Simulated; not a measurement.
Worked calculation: carrier lifetime from Shockley-Read-Hall, radiative, Auger and surface recombination. Computed by a small Python program that keeps every step. Command: `OMP_NUM_THREADS=1 python calculate.py 3030316 3030317 out.jsonl lifetime walk`. One thread of a shared host (Intel(R) Xeon(R) Processor @ 2.30GHz), about 0.02 s of CPU time with the checks. Intermediate numbers are printed to about 5 digits and carried at full precision; extremes and crossings named in words are read from the listed rows.

Energies are counted from the top of the valence band. Boltzmann statistics, full ionisation, and equal excess densities of electrons and holes.

Inputs (values chosen for the exercise, with bands modelled on 4H-SiC): gap E_g = 3.28 eV; electron mass m_e = 0.383 m_0; valleys M_c = 3; hole mass m_h = 2.03 m_0; temperature T = 400 K; doping N = 2.2e+18 cm^-3; trap level E_t = 1.2 eV; trap density N_t = 1.1e+11 cm^-3; electron cross-section sigma_n = 7.4e-16 cm^2; hole cross-section sigma_p = 4.4e-17 cm^2; radiative coefficient B = 1.1e-14 cm^3/s; Auger coefficient C_n = 2.2e-31 cm^6/s; Auger coefficient C_p = 2.2e-30 cm^6/s; excess density dn = 6.9e+15 cm^-3; generation rate G = 1e+20 cm^-3 s^-1; diffusion coefficient D = 2.5 cm^2/s.

Doping: n-type. Surface term: none.

Constants: m_0 = 9.1093837015e-31 kg; k_B = 1.380649e-23 J/K; h = 6.62607015e-34 J s; k_B = 8.617333262e-05 eV/K.

## Equilibrium densities

N_c = 2 M_c (2 pi m_e k_B T/h^2)^(3/2) and N_v = 2 (2 pi m_h k_B T/h^2)^(3/2), masses in units of m_0. n_i = sqrt(N_c N_v) exp(-E_g/2 k_B T); majority density N/2 + sqrt(N^2/4 + n_i^2), minority density n_i^2 over it.

N_c = 2.7473e+19 cm^-3

N_v = 1.1174e+20 cm^-3

n_i = 0.12036 cm^-3

n_0 = 2.20e+18 cm^-3

p_0 = 6.5845e-21 cm^-3

## Capture times and SRH densities

v = sqrt(3 k_B T/m) with m_e or m_h; tau_n0 = 1/(sigma_n v_n N_t), tau_p0 = 1/(sigma_p v_p N_t); n1 = N_c exp(-(E_g - E_t)/k_B T), p1 = N_v exp(-E_t/k_B T).

v_n = 2.1792e+07 cm/s

v_p = 9.4654e+06 cm/s

tau_n0 = 5.6375e-04 s

tau_p0 = 0.021828 s

n1 = 1.7063e-07 cm^-3

p1 = 84896 cm^-3

n1 and p1 are both far below the doping: the level acts as a deep recombination centre.

## Lifetimes at the given injection

With n = n_0 + dn, p = p_0 + dn and U/dn = 1/tau: (n p - n_i^2)/dn = n_0 + p_0 + dn = s; 1/tau_SRH = s/[tau_p0 (n + n1) + tau_n0 (p + p1)]; 1/tau_rad = B s; 1/tau_Aug = (C_n n + C_p p) s; the rates add. Radiative efficiency = tau_eff/tau_rad; effective diffusion length = sqrt(D tau_eff).

tau_SRH at dn = 0.021830 s

tau_rad at dn = 4.1193e-05 s

tau_Aug at dn = 9.0499e-07 s

effective lifetime at dn = 8.8549e-07 s

radiative efficiency at dn = 0.021496

effective diffusion length at dn = 14.879 micrometre

Auger recombination carries 98 % of the rate; dn/N = 0.0031 is low injection.

## Steady state under generation

dn solves dn/tau_eff(dn) = G (60 bisections in ln dn between 1e-2 and 1e22 cm^-3); the splitting of the quasi-Fermi levels is k_B T ln(n p/n_i^2).

steady excess density = 9.1778e+13 cm^-3

lifetime in the steady state = 9.1778e-07 s

quasi-Fermi splitting under G = 2.7100 eV

The splitting, an upper bound for e V_oc, is 83 % of the gap.

## Lifetime against injection

Rows stop below half the smaller effective density of states.

Lifetimes (s):
```
dn (cm^-3)       SRH   radiative       Auger   effective  radiative efficiency  fastest channel
1.00e+10    0.021828  4.1322e-05  9.3914e-07  9.1823e-07              0.022221            Auger
1.00e+11    0.021828  4.1322e-05  9.3914e-07  9.1823e-07              0.022221            Auger
1.00e+12    0.021828  4.1322e-05  9.3914e-07  9.1823e-07              0.022221            Auger
1.00e+13    0.021828  4.1322e-05  9.3909e-07  9.1819e-07              0.022220            Auger
1.00e+14    0.021828  4.1320e-05  9.3863e-07  9.1774e-07              0.022210            Auger
1.00e+15    0.021828  4.1304e-05  9.3405e-07  9.1335e-07              0.022113            Auger
1.00e+16    0.021831  4.1135e-05  8.9038e-07  8.7148e-07              0.021186            Auger
1.00e+17    0.021853  3.9526e-05  5.9887e-07  5.8992e-07              0.014925            Auger
1.00e+18    0.022004  2.8409e-05  1.0761e-07  1.0720e-07              0.003774            Auger
1.00e+19    0.022290  7.4516e-06  3.3207e-09  3.3192e-09              0.000445            Auger
```

tau_SRH goes from 0.0218 s at low injection (the minority capture time, 0.0218 s) to 0.0223 s in the last row; at high injection it tends to tau_n0 + tau_p0 = 0.0224 s. Ruling channel by row: Auger from 1e10 cm^-3.

## Where in the gap a trap does harm

Low injection: tau = [tau_p0 (n_0 + n1) + tau_n0 (p_0 + p1)]/(n_0 + p_0). Depleted region (n = p = 0): generation lifetime tau_g = (tau_p0 n1 + tau_n0 p1)/n_i. n1 = N_c exp(-(E_g - E_t)/k_B T), p1 = N_v exp(-E_t/k_B T).

The same trap at other energies:
```
E_t (eV)  SRH lifetime (s)  generation lifetime (s)
0.197             0.021922               1.7248e+15
0.492             0.021828               3.3106e+11
0.820             0.021828               2.4395e+07
1.148             0.021828               1.7975e+03
1.476             0.021828               1.3254e-01
1.640             0.021828               1.1960e-02
1.804             0.021828               1.2609e+00
2.132             0.021828               1.7111e+04
2.460             0.021828               2.3222e+08
2.788             0.021828               3.1515e+12
3.083             0.022726               1.6419e+16
```

The SRH lifetime (other channels left aside) stays within 10 % of its least value, among these rows, from E_t = 0.197 to 3.083 eV. The generation lifetime has a sharp minimum, among these rows at 1.64 eV and exactly at 1.601 eV, where tau_p0 n1 = tau_n0 p1, since generation needs two thermal jumps and the larger one rules.

Checks made by the program: n1 p1 = n_i^2 (relative difference below 1e-10).
